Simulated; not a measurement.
Photoconductance decay in a wafer: bulk and surface recombination modes, and iron detection by pair splitting. From one set of inputs to another, one input at a time. Computed by a small Python program. Command: `OMP_NUM_THREADS=1 python calculate.py 3113668 3113669 out.jsonl pcd ladder`. One thread of a shared host (Intel(R) Xeon(R) Processor @ 2.30GHz), about 0.04 s of CPU time with the checks.

Both faces of the wafer have the same S; injection is low and all coefficients are constant. x runs from -W/2 to W/2.

The inputs printed are set A. Inputs not listed in the table keep their values of set A, so the rows need not describe a real material.

Inputs (values chosen for the exercise, modelled on p-type silicon):
```
quantity                                   value         unit
thickness W                                  775   micrometre
diffusivity D                               31.4       cm^2/s
bulk lifetime tau_b without iron             610  microsecond
surface recombination velocity S           27000         cm/s
iron density [Fe]                        9.8e+11       1/cm^3
electron cross section of Fe_i           3.6e-15         cm^2
effective electron cross section of FeB  6.2e-16         cm^2
thermal velocity v_th                    1.1e+07         cm/s
boron density N_A                        1.7e+16       1/cm^3
storage temperature T                        285            K
```

Constants: k_B = 8.617333262e-05 eV/K.

Method:
- Even modes cos(a x) obey b tan b = S W/(2 D) with b = a W/2, odd modes sin(a x) obey -b cot b = S W/(2 D); each decays at the rate 1/tau_b + D a^2.
- tau_eff is the decay time of the first mode. The surface time is 1/(D a^2) of that mode; shortcuts for it are W/(2 S), W^2/(pi^2 D) and their sum, whose error is sum/surface time - 1.
- Low-injection rates add: 1/tau = 1/tau_eff + v_th sigma [Fe], with sigma of FeB before and of Fe_i after the pairs are split; [Fe] = C (1/tau_after - 1/tau_before), C = 1/(v_th (sigma_i - sigma_FeB)); a 1 % change needs about [Fe] = 0.01 C/tau_eff. The value for FeB is an effective one that includes re-emission from its level.
- Association time tau_a = 5.7e5 (T/N_A) exp(0.66 eV/(k_B T)) s with T in K and N_A in 1/cm^3 (an empirical form); the unpaired share is exp(-t/tau_a).

Each row keeps all changes above it:
```
input moved                                        from       to  surface time (microsecond)  drop of the lifetime (%)  tau_a (min)
set A                                                 -        -                       20.56                     36.06        74.68
diffusivity D (cm^2/s)                             31.4     32.5                       19.91                     35.42        74.68
electron cross section of Fe_i (cm^2)           3.6e-15  5.9e-15                       19.91                     49.29        74.68
surface recombination velocity S (cm/s)           27000    58000                       19.27                     48.59        74.68
thickness W (micrometre)                            775      725                       16.90                     45.75        74.68
effective electron cross section of FeB (cm^2)  6.2e-16    3e-16                       16.90                     48.52        74.68
bulk lifetime tau_b without iron (microsecond)      610       24                       16.90                     36.71        74.68
storage temperature T (K)                           285      293                       16.90                     36.71        36.86
```

Which inputs carry the difference?

Surface time goes from 20.6 to 16.9, a factor 0.822 in all. The largest single move comes from thickness W (a factor 0.877). Drop of the lifetime goes from 36.1 to 36.7, a factor 1.018 in all. The largest single move comes from electron cross section of Fe_i (a factor 1.39), and bulk lifetime tau_b without iron works against it (a factor 0.757). tau_a goes from 74.7 to 36.9, a factor 0.494 in all. The largest single move comes from storage temperature T (a factor 0.494). The single moves hold for this order of the switches; the total does not depend on the order.

Extremes, crossings and ranges named in words are read from the listed rows.
